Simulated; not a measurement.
From one set of inputs to another, one input at a time: time-domain thermoreflectance: layered heat flow under a modulated pulse train, and what the signal ratio measures. Computed by a small Python program. Command: `OMP_NUM_THREADS=1 python calculate.py 3110517 3110518 out.jsonl tdtr ladder`. One thread of a shared host (Intel(R) Xeon(R) Processor @ 2.30GHz), about 0.3 s of CPU time with the checks.

Pulses repeat at 80 MHz; heat is laid down at the surface, all layers are isotropic, and the film is in perfect contact with the substrate.

The inputs printed are set A. Set A is modelled on aluminium on GaAs; the values taken over come from a set modelled on aluminium on sapphire. Inputs not listed in the table keep their values of set A, so the rows need not describe a real material.

Inputs (values chosen for the exercise, modelled on aluminium on GaAs): metal thickness d = 62 nm; metal conductivity = 140 W/(m K); metal heat capacity = 2.42 MJ/(m^3 K); boundary conductance G under the metal = 35 MW/(m^2 K); film thickness = 190 nm; film conductivity = 1.6 W/(m K); film heat capacity = 1.5 MJ/(m^3 K); substrate conductivity kappa = 44.4 W/(m K); substrate heat capacity C = 1.76 MJ/(m^3 K); modulation frequency f = 10 MHz; spot radius w (1/e^2, pump and probe) = 3.9 micrometre; delay t = 1800 ps.

Stack: metal, film, substrate.

Method:
- For radial wave number k and angular frequency W each layer has u = sqrt(4 pi^2 k^2 + i W C/kappa) and gamma = kappa u. Surface impedance from below: Z = 1/gamma for the substrate; a layer of thickness L maps Z to (Z + tanh(u L)/gamma)/(1 + gamma Z tanh(u L)); a boundary adds 1/G.
- Response per absorbed watt H(W) = 2 pi int_0^(2/w) Z(k, W) exp(-pi^2 k^2 w^2) k dk by 20 Gauss-Legendre points.
- Signal: X + iY = sum_(m = -M..M) H(2 pi (f + m f_r)) exp(i 2 pi m f_r t) exp(-pi (m/M)^2 x 4), f_r = 80 MHz, M = 4000, with H(-W) the complex conjugate of H(W); V_in = X, V_out = Y, ratio = -V_in/V_out.

Each row keeps all changes above it:
```
input moved                                          from    to  ratio -V_in/V_out  V_in (K/mW)  phase of H(2 pi f) (degrees)
set A                                                   -     -             1.3172       1.3213                       -53.830
boundary conductance G under the metal (MW/(m^2 K))    35   220             1.2651       1.1307                       -54.624
substrate conductivity kappa (W/(m K))               44.4  32.5             1.2611       1.1247                       -54.822
film thickness (nm)                                   190    37             2.7768       1.1007                       -33.894
spot radius w (1/e^2, pump and probe) (micrometre)    3.9   3.5             2.8326       1.3608                       -33.344
film conductivity (W/(m K))                           1.6     2             2.8744       1.2750                       -33.290
metal thickness d (nm)                                 62   100             2.2394       0.9643                       -39.037
delay t (ps)                                         1800  3200             1.6479       0.7471                       -39.037
```

Which inputs carry the difference?

Ratio -V_in/V_out goes from 1.32 to 1.65, a factor 1.25 in all. The largest single move comes from film thickness (a factor 2.20), and delay t works against it (a factor 0.736). V_in goes from 1.32 to 0.747, a factor 0.565 in all. The largest single move comes from metal thickness d (a factor 0.756), and spot radius w (1/e^2, pump and probe) works against it (a factor 1.24). Phase of H(2 pi f) goes from -53.8 to -39.0, +14.8 in all. The largest single move comes from film thickness (+20.9), and metal thickness d works against it (-5.75). The single moves hold for this order of the switches; the total does not depend on the order.

Extremes, crossings and ranges named in words are read from the listed rows.
